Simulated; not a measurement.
Diffusion-limited precipitation (Ham) of oxygen in silicon, with curvature and internal gettering. Changing the precipitate density N. Computed by a small Python program. Command: `OMP_NUM_THREADS=1 python calculate.py 3027316 3027317 out.jsonl oxyprecip sweep`. One thread of a shared host (Intel(R) Xeon(R) Processor @ 2.30GHz), about 0.03 s of CPU time with the checks.

N equal spheres grow from a supersaturated solution; each draws the steady flux of an isolated sphere, and the matrix concentration C falls as they grow.

Inputs (values chosen for the exercise, modelled on interstitial oxygen and iron in Czochralski silicon):
```
quantity,value,unit
oxygen concentration C0,7.4e+17,1/cm^3
solubility prefactor,1.1e+23,1/cm^3
solubility energy,1.53,eV
diffusion prefactor,0.11,cm^2/s
diffusion energy,2.52,eV
oxygen density in the precipitate C_p,4.6e+22,1/cm^3
interface energy gamma,0.59,J/m^2
starting radius r0,4.6,nm
temperature T,1050,C
time t,1.1,h
metal diffusion prefactor,0.00083,cm^2/s
metal diffusion energy,0.677,eV
gettering temperature T_g,600,C
```

Constants: k_B = 8.617333262e-05 eV/K; k_B = 1.380649e-23 J/K.

Method:
- C* and D are prefactor x exp(-energy/(k_B T)); S = C0/C*; capillary length l = 2 gamma/(C_p k_B T); critical radius r_c = l/ln S (strain ignored).
- Temperatures in kelvin are T(C) + 273.15.
- Final radius without curvature: r_f = (r0^3 + 3 (C0 - C*)/(4 pi N C_p))^(1/3); time constant tau = 1/(4 pi N D r_f). Early law: r^2 = r0^2 + 2 D t (C0 - C*)/C_p.
- dr/dt = D (C - C* exp(l/r))/(C_p r), C = C0 - (4 pi/3) N C_p (r^3 - r0^3), integrated adaptively (tolerance 1e-10); oxygen precipitated = C0 - C, its share of the excess = (C0 - C)/(C0 - C*).
- The precipitates act as perfect sinks: tau_g = 1/(4 pi N r D_m) with r after the time t, D_m = prefactor x exp(-energy/(k_B T_g)); mean spacing N^(-1/3).

One run for each value:
```
precipitate density N (1/cm^3),radius r (nm),oxygen precipitated (1/cm^3),time constant tau (h),gettering time tau_g (s)
1.00e+07,16.889,9.0951e+12,1.1920e+03,4.5889e+04
6.00e+07,16.889,5.4568e+13,3.6101e+02,7.6484e+03
3.00e+08,16.888,2.7278e+14,1.2346e+02,1.5298e+03
2.00e+09,16.879,1.8155e+15,3.4854e+01,2.2959e+02
1.00e+10,16.836,9.0073e+15,1.1919e+01,4.6035e+01
6.00e+10,16.575,5.1522e+16,3.6078e+00,7.7931e+00
3.00e+11,15.469,2.0833e+17,1.2306e+00,1.6701e+00
2.00e+12,11.264,5.1324e+17,3.4130e-01,3.4403e-01
1.00e+13,7.232,5.4132e+17,1.0852e-01,1.0717e-01
```

Describe and explain the trends.

Over the rows, radius r (nm) falls from 16.9 to 7.23; oxygen precipitated (1/cm^3) rises from 9.10e12 to 5.41e17 (exponent d ln y / d ln x 1.00 between the first rows and 0.033 between the last); time constant tau (h) falls from 1190 to 0.109 (exponent d ln y / d ln x -0.67 between the first rows and -0.71 between the last). At the low end the exponent of radius r is 0.00, close to 0: particles grow independently. At the low end the exponent of oxygen precipitated is 1.00, close to 1: particles grow independently. The exponent of time constant tau stays between -0.71 and -0.67, near -0.67: tau goes as 1/(N r_f), with r_f as N^(-1/3). At the low end the exponent of gettering time tau_g is -1.00, close to -1: more sinks of the same size.

Caution (all rows): one size class, no nucleation, no strain and no self-interstitials: real distributions coarsen, and the sinks work only while the metal is supersaturated.
